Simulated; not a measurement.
# Inputs raised by 2 %, one at a time

Model: low-temperature mobility of a two-dimensional electron gas with static screening. Computed by a small Python program. Command: `OMP_NUM_THREADS=1 python calculate.py 3005803 3005804 out.jsonl twodeg sens`. One thread of a shared host (Intel(R) Xeon(R) Processor @ 2.30GHz), about 0.07 s of CPU time with the checks.

One subband is filled, the gas is degenerate and scatters at the Fermi circle; one permittivity serves on both sides of the interface. All formulas are in SI units, masses times m_0. Piezoelectric and polar phonons are left out, and n_s is taken as set by a gate, independent of N_i.

Inputs (values chosen for the exercise, modelled on a ZnO heterojunction):
```
quantity                                        value    unit
in-plane mass m                                   0.3     m_0
mass across the layer m_z                       0.312     m_0
permittivity eps                                 8.31       -
valley degeneracy g_v                               1       -
sheet density n_s                               2e+12  1/cm^2
depletion charge N_d                          8.6e+10  1/cm^2
roughness height Delta                           0.26      nm
correlation length Lambda                         2.1      nm
remote charge density N_i                     1.2e+11  1/cm^2
distance d of the charges from the interface       21      nm
density rho                                      5610  kg/m^3
sound velocity v_l                               6400     m/s
deformation potential D_A                         7.9      eV
temperature T                                      40       K
```

Wave function: Fang-Howard. Roughness spectrum: Gaussian.

Constants: m_0 = 9.1093837015e-31 kg; e = 1.602176634e-19 C; eps_0 = 8.8541878128e-12 F/m; hbar = 1.054571817e-34 J s; k_B = 1.380649e-23 J/K.

Method:
- k_F = sqrt(2 pi n_s/g_v); E_F = hbar^2 k_F^2/(2 m); q_TF = g_v m e^2/(2 pi eps eps_0 hbar^2); Fang-Howard parameter b = [12 m_z e^2 (N_d + 11 n_s/32)/(eps eps_0 hbar^2)]^(1/3), mean depth 3/b; effective field F = e (N_d + n_s/2)/(eps eps_0).
- Form factors with u = q/b: screening G(q) = [1 + 9u/8 + 3u^2/8]/(1 + u)^3, remote charge P(q) = exp(-q d)/(1 + u)^3. Dielectric function eps(q) = 1 + q_TF G(q)/q, with q = 2 k_F sin(theta/2).
- Roughness: <|U|^2> = (e F)^2 S(q), S = pi Delta^2 Lambda^2 exp(-q^2 Lambda^2/4).
- 1/tau_t = (m/(pi hbar^3)) int_0^pi (1 - cos theta) <|U|^2>/eps(q)^2 dtheta; the quantum rate 1/tau_q drops the factor (1 - cos theta); 200 Gauss-Legendre points in s with theta = pi s^2, s from 0 to 1; mu = e tau_t/m.
- Remote charges: <|U|^2> = N_i [e^2 P(q)/(2 eps eps_0 q)]^2.
- Unscreened deformation potential in equipartition: 1/tau = m D_A^2 k_B T I/(rho v_l^2 hbar^3), I = int |psi|^4 dz = 3 b/16 for the Fang-Howard function (used for both wave-function options); mu = e tau/m. Bloch-Grueneisen temperature T_BG = 2 hbar v_l k_F/k_B.
- At the Fermi circle the rates add, so 1/mu is the sum; sheet resistance 1/(n_s e mu); mean free path hbar k_F mu/e; the quantum time adds the rates 1/tau_q, with the isotropic acoustic rate e/(m mu).

Runs; columns: (1) input moved; (2) from; (3) to; (4) mobility mu (cm^2/(V s)); (5) roughness mobility (cm^2/(V s)); (6) Dingle ratio tau_t/tau_q; (7) sheet resistance (ohm):
```
(1)                                                    (2)        (3)     (4)    (5)      (6)     (7)
base run                                                 -          -  8620.1  11234  0.91321  362.03
in-plane mass m (m_0)                                  0.3      0.306  8406.8  11005  0.91018  371.22
depletion charge N_d (1/cm^2)                      8.6e+10  8.772e+10  8600.6  11204  0.91281  362.85
roughness height Delta (nm)                           0.26     0.2652  8360.9  10798  0.90728  373.26
correlation length Lambda (nm)                         2.1      2.142  8477.7  10994  0.91124  368.11
distance d of the charges from the interface (nm)       21      21.42  8620.3  11234  0.91087  362.02
temperature T (K)                                       40       40.8  8580.2  11234  0.91361  363.71
mass across the layer m_z (m_0)                      0.312    0.31824  8632.7  11279  0.91396  361.50
```

Exponents ln(y'/y) / ln(x'/x):
```
input                                         mobility mu  roughness mobility  Dingle ratio tau_t/tau_q  sheet resistance
in-plane mass m                                    -1.265              -1.042                    -0.168             1.265
depletion charge N_d                               -0.114              -0.138                    -0.022             0.114
roughness height Delta                             -1.542              -2.000                    -0.329             1.542
correlation length Lambda                          -0.841              -1.094                    -0.109             0.841
distance d of the charges from the interface        0.001               0.000                    -0.129            -0.001
temperature T                                      -0.234               0.000                     0.022             0.234
mass across the layer m_z                           0.074               0.198                     0.042            -0.074
```

Among the inputs moved here: mobility mu answers most in size to roughness height Delta (exponent -1.542), next to in-plane mass m (-1.265). Roughness mobility answers most in size to roughness height Delta (exponent -2.000), next to correlation length Lambda (-1.094); its exponent is below 0.0005 for distance d of the charges from the interface, temperature T. Its exponent -2.000 in roughness height Delta: the matrix element is e F Delta. Dingle ratio tau_t/tau_q answers most in size to roughness height Delta (exponent -0.329), next to in-plane mass m (-0.168). Sheet resistance answers most in size to roughness height Delta (exponent +1.542), next to in-plane mass m (+1.265).

Caution (all rows): T is not well above T_BG, where phonon scattering freezes out faster than equipartition says; the acoustic mobility is a lower bound.

Extremes, crossings and ranges named in words are read from the listed rows.
